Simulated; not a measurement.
Crystal pulling from the melt: segregation, interface stability, heat balance and point-defect regime. From one set of inputs to another, one input at a time. Computed by a small Python program. Command: `OMP_NUM_THREADS=1 python calculate.py 3027918 3027919 out.jsonl pull ladder`. One thread of a shared host (Intel(R) Xeon(R) Processor @ 2.30GHz), about 0.03 s of CPU time with the checks.

A dilute solute; steady pulling with a flat interface unless it is found unstable.

The inputs printed are set A. Inputs not listed in the table keep their values of set A, so the rows need not describe a real material.

Inputs (values chosen for the exercise, modelled on arsenic in silicon):

| quantity | value | unit |
|---|---|---|
| equilibrium coefficient k0 | 0.31 | - |
| initial melt concentration C0 | 2.3e+19 | 1/cm^3 |
| diffusivity in the melt D | 0.00028 | cm^2/s |
| kinematic viscosity nu | 0.0035 | cm^2/s |
| crystal rotation | 2 | rpm |
| pull rate V | 1.6 | mm/min |
| gradient in the melt G_L | 18 | K/cm |
| solid conductivity k_S | 20.2 | W/(m K) |
| melt conductivity k_L | 61.9 | W/(m K) |
| latent heat per volume L | 4290 | J/cm^3 |
| melting point T_m | 1685 | K |
| interface energy gamma | 0.45 | J/m^2 |
| frozen fraction g | 0.38 | - |
| critical ratio xi_c | 0.13 | mm^2/(min K) |
| evaporation number beta | 0.57 | - |

Loss from the melt surface: evaporation.

Constants: k_B = 1.380649e-23 J/K.

Method:
- delta = 1.61 D^(1/3) nu^(1/6) omega^(-1/2), omega = 2 pi rpm/60; k_eff = k0/[k0 + (1 - k0) exp(-V delta/D)] (Burton, Prim and Slichter); the melt at the interface is enriched by k_eff/k0.
- Axial profile: C_s = k_eff C0 (1 - g)^(k_eff - 1 + beta), where beta, the evaporation velocity times the free melt area over the volume growth rate, is taken constant; bulk melt C_L = C_s/k_eff. Usable fraction: the g at which C_s has changed by 30 % from its first value (0.99 at most).
- k_S G_S = k_L G_L + L V; the largest rate for this G_S, with G_L = 0, is k_S G_S/L. Voronkov: the crystal grows vacancy-rich if V/G_S > xi_c and interstitial-rich if below; at fixed G_L the neutral rate solves V = xi_c G_S(V).
- Liquidus slope per concentration (van 't Hoff): |m| = k_B T_m^2 (1 - k0)/L. Solute gradient at the interface: G_C = (V/D) C_s (1 - k0)/k0. Constitutional supercooling sets in when |m| G_C > G_L. Critical C_s from the equality.
- Mullins-Sekerka for a thick solute layer: a ripple of wave number w grows if S(w) = -Gam w^2 - G* + |m| G_C (w* - V/D)/(w* - (1 - k0) V/D) > 0, Gam = gamma T_m/L, G* = (k_S G_S + k_L G_L)/(k_S + k_L), w* = V/(2D) + sqrt((V/(2D))^2 + w^2).
- The critical C_s is that at which the maximum of S over w is zero.

Each row keeps all changes above it:

| input moved | from | to | critical C_s, Mullins-Sekerka (1/cm^3) | V/G_S (mm^2/(min K)) | usable fraction |
|---|---|---|---|---|---|
| set A | - | - | 3.1662e+20 | 0.14312 | 0.98605 |
| gradient in the melt G_L (K/cm) | 18 | 20 | 3.3963e+20 | 0.13568 | 0.98605 |
| diffusivity in the melt D (cm^2/s) | 0.00028 | 0.00018 | 2.2055e+20 | 0.13568 | 0.89870 |
| initial melt concentration C0 (1/cm^3) | 2.3e+19 | 3.3e+17 | 2.2055e+20 | 0.13568 | 0.89870 |
| melt conductivity k_L (W/(m K)) | 61.9 | 60.3 | 2.2095e+20 | 0.13753 | 0.89870 |
| frozen fraction g | 0.38 | 0.76 | 2.2095e+20 | 0.13753 | 0.89870 |
| pull rate V (mm/min) | 1.6 | 0.65 | 4.3290e+20 | 0.07859 | 0.99000 |
| interface energy gamma (J/m^2) | 0.45 | 0.38 | 4.3235e+20 | 0.07859 | 0.99000 |

Critical C_s, Mullins-Sekerka goes from 3.17e20 to 4.32e20, a factor 1.37 in all. The largest single move comes from pull rate V (a factor 1.96), and diffusivity in the melt D works against it (a factor 0.649). V/G_S goes from 0.143 to 0.0786, a factor 0.549 in all. The largest single move comes from pull rate V (a factor 0.571). Usable fraction goes from 0.986 to 0.990, a factor 1.004 in all. The largest single move comes from pull rate V (a factor 1.10), and diffusivity in the melt D works against it (a factor 0.911). The single moves hold for this order of the switches; the total does not depend on the order.

Extremes, crossings and ranges named in words are read from the listed rows.
